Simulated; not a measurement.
Inside a calculation. Model: gas equilibrium in the Si-H-Cl system over solid silicon: deposition, etching and selectivity. Computed by a small Python program that keeps every step. Command: `OMP_NUM_THREADS=1 python calculate.py 3023614 3023615 out.jsonl sicl walk`. One thread of a shared host (Intel(R) Xeon(R) Processor @ 2.30GHz), about 0.2 s of CPU time with the checks. Intermediate numbers are printed to about 7 digits and carried at full precision; extremes and crossings named in words are read from the listed rows.

Ideal gas over pure silicon; species H2, HCl, SiCl4, SiHCl3, SiH2Cl2, SiCl2; Cl2 and SiH4 are negligible. Pressures in bar.

Inputs (values chosen for the exercise, modelled on the Si-H-Cl system):

| quantity | value | unit |
|---|---|---|
| temperature T | 1050 | K |
| pressure p | 1 | bar |
| source per H2 in the feed y_s | 0.0027 | - |
| HCl per H2 in the feed y_h | 0.0012 | - |
| start: log10 p(HCl)/bar | -2 | - |
| largest number of steps | 60 | - |

Silicon source: SiH2Cl2.

dH of formation from Si, H2, Cl2 (kJ/mol): HCl -94.78, SiCl4 -658.3, SiHCl3 -500.9, SiH2Cl2 -326.6, SiCl2 -170.5

dS of formation (J/(mol K)): HCl 6.16, SiCl4 -128, SiHCl3 -106, SiH2Cl2 -93.5, SiCl2 36.4

Constants: R = 8.314462618 J/(mol K).

## Equilibrium constants

K_i = exp[-(dH_i - T dS_i)/(R T)]. Eliminating Cl2 with HCl, a species SiH_a Cl_c has p = K_i K_HCl^(-c) p(HCl)^c p(H2)^((a - c)/2) =: Q_i p(HCl)^c p(H2)^((a - c)/2).

log10 K_i: HCl 5.03671, SiCl4 26.06209, SiHCl3 19.38116, SiH2Cl2 11.36330, SiCl2 10.38305

log10 Q_i: SiCl4 5.915234, SiHCl3 4.271019, SiH2Cl2 1.289872, SiCl2 0.309621

## Ratios in the feed

Per H2: Cl = 2 y_s + y_h, H = 2 + 2 y_s + y_h, Si = y_s. Cl/H is conserved; Si/Cl is not.

Cl/H = 0.003289146

Si/Cl in the feed = 0.4090909

## Solving for the gas

Two unknowns: for a trial p(HCl), p(H2) follows from the sum of pressures = p; the residual is r = log10[(sum c p)/(2 p(H2) + sum a p)] - log10(Cl/H), the sums running over all species with c chlorine and a hydrogen atoms, HCl included. Newton steps in log10 p(HCl) with a backward difference of 1e-6; where no p(H2) fits (a dash) the trial is lowered by 0.5 and later steps stay below it, by halving; the larger root for p(H2) is taken; stop at |r| < 1e-10.

Iteration:

| step | log10 p(HCl) | p(H2) (bar) | residual r |
|---|---|---|---|
| 1 | -2.000000 | 0.9594476 | 1.227540e+00 |
| 2 | -2.369507 | 0.9935961 | 2.067191e-01 |
| 3 | -2.462056 | 0.9954040 | 1.198236e-02 |
| 4 | -2.468115 | 0.9954970 | 4.870247e-05 |
| 5 | -2.468140 | 0.9954974 | 7.813692e-10 |
| 6 | -2.468140 | 0.9954974 | 0 |

partial pressures (bar): H2 0.9954974, HCl 0.003402987, SiCl4 1.113255e-04, SiHCl3 7.388557e-04, SiH2Cl2 2.257317e-04, SiCl2 2.373021e-05

converged (1 yes, 0 no) = 1

The main silicon carrier is SiHCl3, with 67 % of the gaseous silicon.

## Deposition or etching

(Si/Cl) in equilibrium = sum of silicon species/(sum c p). Yield = 1 - (Si/Cl)eq/(Si/Cl)feed: positive for deposition, negative for etching. The feed is at the boundary when y_s/(Cl per H2) equals the equilibrium ratio.

Si/Cl in equilibrium = 0.1675320

equilibrium yield = 0.5904774

share of chlorine as HCl = 0.5184493

Up to 59 % of the silicon fed can deposit. Caution: at this temperature surface kinetics limit the rate, and the equilibrium yield only bounds the size of the real one.

## Temperature

The formulas are those given above.

Shares of the gaseous silicon, Si/Cl and yield (1 - (Si/Cl)eq/(Si/Cl)feed):

| T (K) | SiCl4 | SiHCl3 | SiH2Cl2 | SiCl2 | Si/Cl | yield |
|---|---|---|---|---|---|---|
| 900 | 0.1120738 | 0.7289965 | 0.1580869 | 0.0008427 | 0.2843813 | 0.3048458 |
| 1000 | 0.1091239 | 0.6969066 | 0.1859781 | 0.0079915 | 0.2138730 | 0.4771993 |
| 1100 | 0.0875653 | 0.6303006 | 0.2280583 | 0.0540758 | 0.1204480 | 0.7055716 |
| 1200 | 0.0459698 | 0.4474165 | 0.2553340 | 0.2512797 | 0.0527751 | 0.8709941 |
| 1300 | 0.0130534 | 0.1906806 | 0.1860514 | 0.6102146 | 0.0293446 | 0.9282688 |
| 1400 | 0.0026061 | 0.0567220 | 0.0922050 | 0.8484669 | 0.0246695 | 0.9396967 |
| 1500 | 0.0005247 | 0.0163351 | 0.0418385 | 0.9413017 | 0.0248405 | 0.9392787 |
| 1600 | 0.0001213 | 0.0051806 | 0.0198182 | 0.9748799 | 0.0262484 | 0.9358373 |

Si/Cl in equilibrium is least among these rows at 1400 K (0.0247), where the yield peaks at 0.940. On the cool side the chlorosilanes are stable and hold silicon; on the hot side SiCl2, favoured by entropy, takes it back (0.1 % of the gaseous silicon at 900 K, 97.5 % at 1600 K).

## Source concentration

No added HCl in this table; deposit per H2 = y_s x yield.

At T and p:

| y_s | Cl/H | Si/Cl | yield | deposit per H2 |
|---|---|---|---|---|
| 0.001 | 0.0009990 | 0.0711242 | 0.8577516 | 0.0008578 |
| 0.003 | 0.0029910 | 0.1599543 | 0.6800914 | 0.0020403 |
| 0.01 | 0.0099010 | 0.2372631 | 0.5254738 | 0.0052547 |
| 0.03 | 0.0291262 | 0.2721715 | 0.4556569 | 0.0136697 |
| 0.06 | 0.0566038 | 0.2819545 | 0.4360911 | 0.0261655 |
| 0.1 | 0.0909091 | 0.2853581 | 0.4292839 | 0.0429284 |
| 0.2 | 0.1666667 | 0.2866994 | 0.4266011 | 0.0853202 |
| 0.35 | 0.2592593 | 0.2861319 | 0.4277362 | 0.1497077 |

The yield goes from 0.858 to 0.428; its least value is 0.427. The deposit per H2 still rises in the last row.

Checks made by the program: sum of pressures and Cl/H (relative difference below 1e-10).
